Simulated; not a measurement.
Sublimation growth of silicon carbide: vapour species, transport through an inert gas, growth rate and heat balance. Inputs raised by 2 %, one at a time. Computed by a small Python program. Command: `OMP_NUM_THREADS=1 python calculate.py 3120191 3120192 out.jsonl pvt sens`. One thread of a shared host (Intel(R) Xeon(R) Processor @ 2.30GHz), about 0.01 s of CPU time with the checks.

One-dimensional transport from source to seed; both surfaces are in equilibrium with SiC and carbon. Silicon is in excess in the vapour, so the carbon flux sets the growth. Molar volume of SiC 12.47 cm^3/mol; masses 28.09, 68.18 and 52.11 g/mol for Si, Si2C and SiC2.

Inputs (values chosen for the exercise, of the order of those over SiC in contact with graphite): A(Si) = 12.83; B(Si) = 27450 K; A(Si2C) = 14.94; B(Si2C) = 34150 K; A(SiC2) = 15.13; B(SiC2) = 34040 K; seed temperature T = 2480 K; source less seed temperature = 18 K; gap L = 2.2 cm; inert gas pressure p = 350 Pa; diffusivity at 273 K and 1e5 Pa = 0.083 cm^2/s; temperature exponent of D = 1.72; sticking coefficient alpha = 0.53; thermal conductivity of the crystal = 0.16 W/(cm K); heat released per mole of SiC = 597 kJ/mol; boule length = 3.9 cm.

Constants: k_B = 1.380649e-23 J/K; u = 1.6605390666e-27 kg; N_A = 6.02214076e+23 1/mol.

Method:
- log10(p_i/Pa) = A_i - B_i/T.
- Si/C = (p_Si + 2 p_Si2C + p_SiC2)/(p_Si2C + 2 p_SiC2); the carbon carried is p_Si2C + 2 p_SiC2.
- D = D0 (T_m/273)^n (1e5/p) at the mean temperature T_m. Flux of species i: J_i = (p_source - p_seed)/(R_d + R_i), R_d = k_B T_m L/D, R_i = 2 sqrt(2 pi m_i k_B T_m)/alpha for the two surfaces. Growth rate = (J_Si2C + 2 J_SiC2) V_m/N_A.
- Excess silicon = (J_Si + 2 J_Si2C + J_SiC2)/(J_Si2C + 2 J_SiC2) - 1.
- The heat of growth q = rate x heat/V_m must flow back through the boule and raises its face by q h/k. With the back of the boule held at T, the face sits at T + x where x = q(T + x, dT - x) h/k; other heat flows are left out.

Runs; columns: (1) input moved; (2) from; (3) to; (4) rate with self-heating (mm/h); (5) Si/C in the vapour at the seed; (6) excess silicon per SiC grown; (7) R_d/R_i for SiC2:
```
(1)                                               (2)      (3)     (4)    (5)     (6)    (7)
base run                                            -        -  0.1286  1.720  0.5453  13.81
seed temperature T (K)                           2480   2529.6  0.1969  1.620  0.4663  13.48
source less seed temperature (K)                   18    18.36  0.1315  1.720  0.5450  13.80
gap L (cm)                                        2.2    2.244  0.1268  1.720  0.5451  14.08
inert gas pressure p (Pa)                         350      357  0.1268  1.720  0.5451  14.08
diffusivity at 273 K and 1e5 Pa (cm^2/s)        0.083  0.08466  0.1305  1.720  0.5455  13.54
thermal conductivity of the crystal (W/(cm K))   0.16   0.1632  0.1292  1.720  0.5453  13.81
boule length (cm)                                 3.9    3.978  0.1281  1.720  0.5453  13.81
```

Exponents ln(y'/y) / ln(x'/x):
```
input                                rate with self-heating  Si/C in the vapour at the seed  excess silicon per SiC grown  R_d/R_i for SiC2
seed temperature T                                   21.506                          -3.008                        -7.907            -1.216
source less seed temperature                          1.108                           0.000                        -0.031            -0.004
gap L                                                -0.731                           0.000                        -0.020             1.000
inert gas pressure p                                 -0.731                           0.000                        -0.020             1.000
diffusivity at 273 K and 1e5 Pa                       0.727                           0.000                         0.021            -1.000
thermal conductivity of the crystal                   0.215                           0.000                         0.000             0.000
boule length                                         -0.219                           0.000                         0.000             0.000
```

To which inputs is each result most sensitive?

Among the inputs moved here: rate with self-heating answers most in size to seed temperature T (exponent +21.506), next to source less seed temperature (+1.108). Si/C in the vapour at the seed answers most in size to seed temperature T (exponent -3.008); its exponent is below 0.0005 for source less seed temperature, gap L, inert gas pressure p, diffusivity at 273 K and 1e5 Pa, thermal conductivity of the crystal, boule length. Excess silicon per SiC grown answers most in size to seed temperature T (exponent -7.907), next to source less seed temperature (-0.031); its exponent is below 0.0005 for thermal conductivity of the crystal, boule length. R_d/R_i for SiC2 answers most in size to seed temperature T (exponent -1.216), next to gap L (+1.000); its exponent is below 0.0005 for thermal conductivity of the crystal, boule length.

Caution (all rows): the vapour is not dilute in the inert gas, so convective (Stefan) flow, left out here, raises the flux.
